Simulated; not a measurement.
# Changing the bulk lifetime tau_b without iron

Model: photoconductance decay in a wafer: bulk and surface recombination modes, and iron detection by pair splitting. Computed by a small Python program. Command: `OMP_NUM_THREADS=1 python calculate.py 3111043 3111044 out.jsonl pcd sweep`. One thread of a shared host (Intel(R) Xeon(R) Processor @ 2.30GHz), about 0.06 s of CPU time with the checks.

Both faces of the wafer have the same S; injection is low and all coefficients are constant. x runs from -W/2 to W/2.

Inputs (values chosen for the exercise, modelled on p-type silicon):

| quantity | value | unit |
|---|---|---|
| thickness W | 725 | micrometre |
| diffusivity D | 27.4 | cm^2/s |
| surface recombination velocity S | 750 | cm/s |
| iron density [Fe] | 7e+10 | 1/cm^3 |
| electron cross section of Fe_i | 3.1e-15 | cm^2 |
| effective electron cross section of FeB | 2.6e-16 | cm^2 |
| thermal velocity v_th | 1.1e+07 | cm/s |

Method:
- Even modes cos(a x) obey b tan b = S W/(2 D) with b = a W/2, odd modes sin(a x) obey -b cot b = S W/(2 D); each decays at the rate 1/tau_b + D a^2.
- tau_eff is the decay time of the first mode. The surface time is 1/(D a^2) of that mode; shortcuts for it are W/(2 S), W^2/(pi^2 D) and their sum, whose error is sum/surface time - 1.
- Low-injection rates add: 1/tau = 1/tau_eff + v_th sigma [Fe], with sigma of FeB before and of Fe_i after the pairs are split; [Fe] = C (1/tau_after - 1/tau_before), C = 1/(v_th (sigma_i - sigma_FeB)); a 1 % change needs about [Fe] = 0.01 C/tau_eff. The value for FeB is an effective one that includes re-emission from its level.

One run for each value:

| bulk lifetime tau_b without iron (microsecond) | tau_eff (microsecond) | tau_eff/tau_b | drop of the lifetime (%) | [Fe] for a 1 % change at this tau_eff (1/cm^3) |
|---|---|---|---|---|
| 1 | 0.985 | 0.98489 | 0.215 | 3.2501e+11 |
| 3.2 | 3.050 | 0.95319 | 0.662 | 1.0494e+11 |
| 10 | 8.670 | 0.86696 | 1.857 | 3.6923e+10 |
| 32 | 21.461 | 0.67066 | 4.464 | 1.4916e+10 |
| 100 | 39.454 | 0.39454 | 7.885 | 8.1133e+09 |
| 320 | 54.139 | 0.16918 | 10.484 | 5.9126e+09 |
| 1000 | 61.177 | 0.06118 | 11.673 | 5.2324e+09 |
| 3200 | 63.863 | 0.01996 | 12.118 | 5.0124e+09 |
| 10000 | 64.741 | 0.00647 | 12.263 | 4.9443e+09 |

What does the table show, and why?

Over the rows, tau_eff (microsecond) rises from 0.985 to 64.7 (exponent d ln y / d ln x 0.97 between the first rows and 0.012 between the last); tau_eff/tau_b falls from 0.985 to 0.00647 (exponent d ln y / d ln x -0.028 between the first rows and -0.99 between the last); drop of the lifetime (%) rises from 0.215 to 12.3 (exponent d ln y / d ln x 0.97 between the first rows and 0.010 between the last). At the low end the exponent of tau_eff is 0.97, close to 1: the bulk sets the decay. At the high end the exponent of tau_eff is 0.01, close to 0: the surfaces set the decay.
